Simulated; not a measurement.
# Capacitances from the charging energies

Question. A double dot with total capacitances C1, C2 and mutual capacitance Cm has EC1 = q^2 C2/(C1 C2 - Cm^2), EC2 = q^2 C1/(C1 C2 - Cm^2), ECm = q^2 Cm/(C1 C2 - Cm^2). Find C1, C2 and Cm.

Constants: q = 1.602176634e-19 C. Results are converted to the units shown.

EC1, EC2 and ECm (meV): 7.1814505  7.0976565  1.1172524

Answer. The capacitance matrix is q^2 times the inverse of the energy matrix.

C1 = 22.9 aF
C2 = 23.1 aF
Cm = 3.60 aF

Numbers from a small program (`OMP_NUM_THREADS=1 python calculate.py 2470023 2470024 out.jsonl`; about 0.01 s on one thread of a shared Intel Xeon 2.30GHz).
